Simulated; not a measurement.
Inside a calculation. Method: Pariser-Parr-Pople SCF with singles CI, for the molecule C=Cc1ccccn1 (SMILES; centres numbered as the heavy atoms are written). Computed by a small Python program that keeps every step. Settings: charge = 0, gamma = Ohno, start = core, damping = 0.5, iteration cap = 82, excitations kept = 4. Command: `OMP_NUM_THREADS=1 python calculate.py 20563 20564 out.jsonl` (the two numbers bound the seeds that draw the settings). One thread of a shared host (Intel(R) Xeon(R) Processor @ 2.60GHz), about 0.01 s of CPU time with the checks. Later iterations appear only in the table of the cycle.

## PPP integrals

Centres (angstrom, eV; a flat drawing with bonds scaled to 1.40 angstrom):

| centre | x | y | core charge z | W | gamma_rr |
|---|---|---|---|---|---|
| 1C | -2.87900 | 0.43800 | 1 | 11.16000 | 11.13000 |
| 2C | -1.93000 | -0.59100 | 1 | 11.16000 | 11.13000 |
| 3C | -0.56400 | -0.28300 | 1 | 11.16000 | 11.13000 |
| 4C | 0.38500 | -1.31100 | 1 | 11.16000 | 11.13000 |
| 5C | 1.75100 | -1.00300 | 1 | 11.16000 | 11.13000 |
| 6C | 2.16700 | 0.33300 | 1 | 11.16000 | 11.13000 |
| 7C | 1.21800 | 1.36200 | 1 | 11.16000 | 11.13000 |
| 8N | -0.14800 | 1.05400 | 1 | 14.10000 | 12.30000 |

Resonance integrals (eV):

| i | j | beta |
|---|---|---|
| 1 | 2 | -2.14000 |
| 2 | 3 | -2.14000 |
| 3 | 4 | -2.14000 |
| 4 | 5 | -2.14000 |
| 5 | 6 | -2.14000 |
| 6 | 7 | -2.14000 |
| 7 | 8 | -2.25000 |
| 8 | 3 | -2.25000 |

Ohno: gamma = 14.399645/sqrt(R^2 + a^2), a = 2 x 14.399645/(gamma_rr + gamma_ss); H_rr = -W_r - sum_(s != r) z_s gamma_rs; H_rs = beta for bonds.

repulsion gamma_rs (eV), lower triangle:
```
          1C        2C        3C        4C        5C        6C        7C        8N
1C  11.13000
2C   7.55444  11.13000
3C   5.23956   7.55301  11.13000
4C   3.67097   5.24006   7.55658  11.13000
5C   2.86921   3.67016   5.24006   7.55301  11.13000
6C   2.76370   3.27662   4.66900   5.23984   7.55599  11.13000
7C   3.27662   3.66961   5.23870   4.66875   5.24017   7.55444  11.13000
8N   4.70953   5.29614   7.72850   5.29766   4.70962   5.29703   7.72828  12.30000
```

core matrix H (eV), lower triangle:
```
           1C         2C         3C         4C         5C         6C         7C         8N
1C  -41.24403
2C   -2.14000  -47.42005
3C    0.00000   -2.14000  -54.38541
4C    0.00000    0.00000   -2.14000  -50.38687
5C    0.00000    0.00000    0.00000   -2.14000  -47.99822
6C    0.00000    0.00000    0.00000    0.00000   -2.14000  -47.51663
7C    0.00000    0.00000    0.00000    0.00000    0.00000   -2.14000  -48.53658
8N    0.00000    0.00000   -2.25000    0.00000    0.00000    0.00000   -2.25000  -54.86675
```

## Starting guess

pi electrons, sum of z_r less the charge = 8

Orbitals of the core matrix H.

P at the start, lower triangle:
```
          1C        2C        3C        4C        5C        6C       7C       8N
1C   0.01809
2C   0.07845   0.35696
3C   0.11246   0.61841   1.73931
4C  -0.08539  -0.27950   0.19939   1.48168
5C  -0.02713  -0.11692  -0.10508   0.72360   0.69828
6C   0.05410   0.17888  -0.01242  -0.08080   0.51351   0.95686
7C   0.04744   0.15053  -0.02855  -0.33089   0.29334   0.81213  0.85876
8N  -0.06205  -0.22686   0.08108   0.05659  -0.10088  -0.18245  0.31503  1.89005
```

## Iteration 1: Fock matrix

F_rr = H_rr + P_rr gamma_rr / 2 + sum_(s != r) P_ss gamma_rs; F_rs = H_rs - P_rs gamma_rs / 2; E = tr P (H + F) / 2 + core repulsion sum_(r<s) z_r z_s gamma_rs.

F (eV), lower triangle:
```
          1C        2C        3C        4C        5C        6C        7C        8N
1C  -7.53120
2C  -2.43633  -5.53639
3C  -0.29462  -4.47543  -3.48610
4C   0.15674   0.73230  -2.89335  -2.75106
5C   0.03892   0.21457   0.27532  -4.87268  -1.81352
6C  -0.07475  -0.29306   0.02900   0.21170  -4.08004  -3.31213
7C  -0.07772  -0.27619   0.07478   0.77242  -0.76857  -5.20758  -0.86454
8N   0.14611   0.60075  -2.56333  -0.14989   0.23756   0.48323  -3.46732  -4.98160
```

pi energy = -92.05538 eV

## Iteration 1: orbitals and new P

Diagonalise F (the basis is taken as orthonormal) and form P = 2 sum c c over the lowest orbitals; 0.5 of the old P is kept.

orbital energies (eV): -11.07399  -9.99380  -7.37818  -7.08255  -4.86336  1.27279  3.40394  5.43863

P after iteration 1, lower triangle:
```
          1C        2C        3C        4C        5C        6C       7C       8N
1C   0.69982
2C   0.38456   0.61603
3C   0.02158   0.64538   1.35717
4C  -0.20242  -0.08511   0.33998   1.23493
5C  -0.03083  -0.09842  -0.02151   0.72336   0.77739
6C   0.16748   0.02818  -0.12082  -0.00313   0.55175   0.97260
7C   0.06726   0.05052  -0.04270  -0.29652   0.20859   0.75435  0.81329
8N  -0.24486  -0.04353   0.29151  -0.09187  -0.19332  -0.03087  0.45899  1.52878
```

## Iteration 2: Fock matrix

As before.

F (eV), lower triangle:
```
          1C        2C        3C        4C        5C        6C        7C        8N
1C  -6.26831
2C  -3.59256  -4.86224
3C  -0.05654  -4.57727  -4.49094
4C   0.37153   0.22299  -3.42456  -4.59801
5C   0.04422   0.18061   0.05635  -4.87176  -4.15344
6C  -0.23143  -0.04617   0.28207   0.00819  -4.22452  -5.22821
7C  -0.11020  -0.09270   0.11185   0.69218  -0.54652  -4.98934  -3.34569
8N   0.57659   0.11527  -3.37648   0.24334   0.45524   0.08176  -4.02362  -6.77686
```

pi energy = -98.40145 eV

## Iteration 2: orbitals and new P

As before.

orbital energies (eV): -13.07668  -11.12873  -9.81511  -8.48162  -3.06236  0.62895  1.52029  3.69157

P after iteration 2, lower triangle:
```
          1C        2C        3C        4C        5C        6C       7C       8N
1C   0.90856
2C   0.60552   0.75546
3C   0.03369   0.59447   1.14718
4C  -0.24775  -0.01941   0.43760   1.13516
5C  -0.04437  -0.08332   0.02267   0.72408   0.83324
6C   0.20969  -0.00586  -0.19926  -0.00030   0.57498   1.01371
7C   0.06516   0.01165  -0.05222  -0.29552   0.15201   0.72954  0.80753
8N  -0.31242  -0.00388   0.43152  -0.10105  -0.24063  -0.00660  0.52936  1.39916
```

## Convergence

Stop when output and input P, before any damping, agree to 1e-7.

Course of the cycle:

| iteration | E (eV) | largest \|P(out) - P(in)\| |
|---|---|---|
| 1 | -92.0553835 | 1.36e+00 |
| 2 | -98.4014539 | 4.42e-01 |
| 3 | -102.1733097 | 2.65e-01 |
| 4 | -104.3769258 | 1.57e-01 |
| 5 | -105.6210220 | 9.41e-02 |
| 6 | -106.3091561 | 6.30e-02 |
| 7 | -106.6856257 | 4.84e-02 |
| 8 | -106.8904911 | 3.67e-02 |
| 9 | -107.0017516 | 2.76e-02 |
| 10 | -107.0621834 | 2.07e-02 |
| 11 | -107.0950604 | 1.55e-02 |
| ... | ... | ... |
| 64 | -107.1351942 | 5.17e-07 |
| 65 | -107.1351942 | 4.35e-07 |
| 66 | -107.1351942 | 3.67e-07 |
| 67 | -107.1351942 | 3.09e-07 |
| 68 | -107.1351942 | 2.60e-07 |
| 69 | -107.1351942 | 2.19e-07 |
| 70 | -107.1351942 | 1.84e-07 |
| 71 | -107.1351942 | 1.55e-07 |
| 72 | -107.1351942 | 1.31e-07 |
| 73 | -107.1351942 | 1.10e-07 |
| 74 | -107.1351942 | 9.27e-08 |

Converged in 74 iterations.

## Converged orbitals

Charges are z - P_rr.

orbital energies (eV): -14.82816  -12.34338  -11.71565  -10.26308  -1.18088  -0.34232  1.17749  3.15132

coefficients:
```
        MO1       MO2       MO3       MO4       MO5       MO6       MO7       MO8
1C  0.12340   0.45867  -0.16860   0.46391   0.55520   0.16529  -0.41460   0.15263
2C  0.24200   0.55863  -0.16843   0.34153  -0.34933  -0.14771   0.50883  -0.28566
3C  0.45865   0.29546  -0.00343  -0.34208  -0.44744  -0.04737  -0.34760   0.51190
4C  0.34211  -0.00869  -0.45934  -0.45791   0.15353   0.52083   0.02965  -0.40805
5C  0.28787  -0.31606  -0.52187   0.00519   0.30746  -0.47837   0.30655   0.35710
6C  0.29558  -0.45707  -0.18391   0.45905  -0.35686  -0.08764  -0.46367  -0.33038
7C  0.36083  -0.28514   0.29981   0.32875  -0.01791   0.57221   0.37190   0.35282
8N  0.54624   0.00850   0.57978  -0.15040   0.35178  -0.33678  -0.01479  -0.32466
```

pi charges: 1C 0.06151, 2C -0.03128, 3C 0.17063, 4C -0.07557, 5C 0.08972, 6C -0.08166, 7C 0.18107, 8N -0.31442

## Singles CI, singlets

Over the 4 single excitations with the smallest orbital gaps: A = (e_a - e_i) delta + 2 (ia|jb) - (ij|ab), with (pq|rs) = sum c_mp c_mq gamma_mn c_nr c_ns. f = 2/3 w |mu|^2 in atomic units, mu = sqrt2 sum c_ia sum_m c_mi c_ma R_m.

singlet CI matrix (eV), lower triangle:
```
          4>5      4>6      3>5      2>5
4>5   4.58853
4>6   0.13954  5.43154
3>5   0.08090  0.74255  5.89329
2>5  -0.19801  0.15746  0.17781  6.53119
```

singlet excitation energies (eV): 4.54020  4.89735  6.27868  6.72832

oscillator strengths: 0.70529  0.12469  0.13295  0.74023

## Singles CI, triplets

Over the 4 single excitations with the smallest orbital gaps: A = (e_a - e_i) delta - (ij|ab), with (pq|rs) = sum c_mp c_mq gamma_mn c_nr c_ns.

triplet CI matrix (eV), lower triangle:
```
          4>5       4>6      3>5      2>5
4>5   3.10181
4>6  -0.10669   4.05789
3>5   0.23640   0.04895  4.78878
2>5  -0.46823  -0.48778  0.25626  5.04850
```

triplet excitation energies (eV): 2.90263  3.93502  4.78232  5.37701
